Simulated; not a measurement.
What moves the results: virtual-crystal alloy A(1-x)B(x) in sp3s* tight binding. A value that a table varies takes the place of the one given here.

sp3s* tight binding, nearest neighbours only: anion (a) at 0, cation (c) at a/4 (1,1,1), orbitals s, px, py, pz, s* on each; k in units of 2 pi/a. With phases e_j = exp(i (pi/2) k.n_j) for n = (1,1,1), (1,-1,-1), (-1,1,-1), (-1,-1,1): g0 = (e1+e2+e3+e4)/4, g1 = (e1+e2-e3-e4)/4, g2 = (e1-e2+e3-e4)/4, g3 = (e1-e2-e3+e4)/4. The diagonal holds the levels Esa, Epa, Exa (s*) and Esc, Epc, Exc. Anion-cation block: <sa|sc> = Vss g0; <sa|xc> = Vsapc g1; <xa|sc> = -Vscpa g1; <xa|xc> = Vxx g0; <xa|yc> = <ya|xc> = Vxy g3, <xa|zc> = <za|xc> = Vxy g2, <ya|zc> = <za|yc> = Vxy g1; <s*a|xc> = Vxapc g1; <xa|s*c> = -Vpaxc g1; y and z take g2 and g3 in place of g1; s-s* and s*-s* vanish.

Virtual crystal: a(x) = (1 - x) aA + x aB (Vegard); the six levels are averaged linearly; the seven couplings follow Harrison's rule, V(x) a(x)^2 = (1 - x) V_A aA^2 + x V_B aB^2. No spin-orbit coupling and no disorder. Gaps are measured from the top of the valence band at Gamma; the Delta value is the minimum on (kx,0,0) for kx from 0.5 to 1.

Inputs chosen for the exercise (A near a published set for InP, B for GaP; such sets place X and L only to about 0.5 eV; shifted at random, so the results belong to these values and not to a real crystal):
- aA = 5.874 angstrom (lattice constant of A)
- aB = 5.449 angstrom (of B)
- pA = (-8.496, 0.874, -1.487, 4.032, 8.234, 7.066, -5.38, 1.878, 4.225, 2.234, 5.585, 3.463, 4.488) eV (order Esa, Epa, Esc, Epc, Exa, Exc, Vss, Vxx, Vxy, Vsapc, Vscpa, Vxapc, Vpaxc)
- pB = (-8.099, 1.126, -2.198, 4.108, 8.512, 7.203, -7.487, 2.15, 5.141, 4.27, 6.32, 4.664, 5.108) eV (the same for B)
- x = 0.27 (fraction of B)

## Gaps across the alloy

Bowing b from E(x) = (1 - x) E(0) + x E(1) - b x (1 - x), taken at x = 0.5.

Gaps (eV):
```
x      a (angstrom)   Gamma   Delta       L
0.000        5.8740  1.4298  2.4253  1.8889
0.125        5.8209  1.5673  2.3930  1.9190
0.250        5.7678  1.7174  2.3660  1.9580
0.375        5.7146  1.8804  2.3446  2.0061
0.500        5.6615  2.0566  2.3292  2.0637
0.625        5.6084  2.2462  2.3201  2.1310
0.750        5.5553  2.4495  2.3176  2.2083
0.875        5.5021  2.6668  2.3221  2.2958
1.000        5.4490  2.8983  2.3337  2.3934
```

bowing (eV): Gamma 0.430, Delta 0.201, L 0.310

The lowest valley changes from Gamma to L near x = 0.51 and from L to the Delta line near x = 0.91 (linear estimate between rows). The bowing is +0.430 (Gamma), +0.201 (Delta) and +0.310 eV (L); a positive value means that the gap sags below the straight line. The virtual crystal leaves out the part of the bowing that comes from disorder and bond relaxation, and this model places the Delta and L valleys only roughly, so crossings, or their absence, can differ from those of the real alloy.

## Two ways to average the couplings

The gaps with the 1/a^2 rule and with a plain linear average of all thirteen parameters.

Gaps (eV):
```
x      Gamma   Delta       L  Gamma, linear  Delta, linear  L, linear
0.10  1.5388  2.3991  1.9123         1.5613         2.3972     1.9205
0.25  1.7174  2.3660  1.9580         1.7660         2.3635     1.9768
0.50  2.0566  2.3292  2.0637         2.1250         2.3290     2.0925
0.75  2.4495  2.3176  2.2083         2.5034         2.3199     2.2327
0.90  2.7119  2.3239  2.3145         2.7385         2.3256     2.3269
```

At x = 0.5 the two rules differ by -68.4 (Gamma), +0.1 (Delta) and -28.9 meV (L), with lattice constants 7.24 % apart: in terms of bowing, b = 4 times the sag at x = 0.5, the rule adds +0.274, -0.001 and +0.115 eV. The ends x = 0 and 1 are the same under both rules.

## Composition and lattice constants

Gaps of the alloy. Each row changes one parameter from the base and keeps the others.

Results:
```
case                 gap Gamma (eV)  gap Delta (eV)  gap L (eV)  kx of the Delta minimum
base                         1.7426          2.3622      1.9651                    1.000
x = 0.32                     1.8071          2.3533      1.9838                    1.000
aA = 5.991 angstrom          1.7321          2.3626      1.9610                    1.000
aB = 5.34 angstrom           1.7318          2.3626      1.9609                    1.000
```

The largest shifts from the base row, up to three for each result and ties (the steps differ in size, so this ranks the rows, not the parameters). gap Gamma (eV): x +0.0645, aB -0.0108, aA -0.0105. gap Delta (eV): x -0.0089, aB +0.0004, aA +0.0004. gap L (eV): x +0.0187, aB -0.0042, aA -0.0041. kx of the Delta minimum: unchanged at the printed digits by x, aA and aB. The lattice constants enter only through the weights of the couplings.

A small program: `OMP_NUM_THREADS=1 python calculate.py 1480343 1480344 out.jsonl`; about 0.04 s, one thread, shared Intel(R) Xeon(R) Processor @ 2.30GHz.
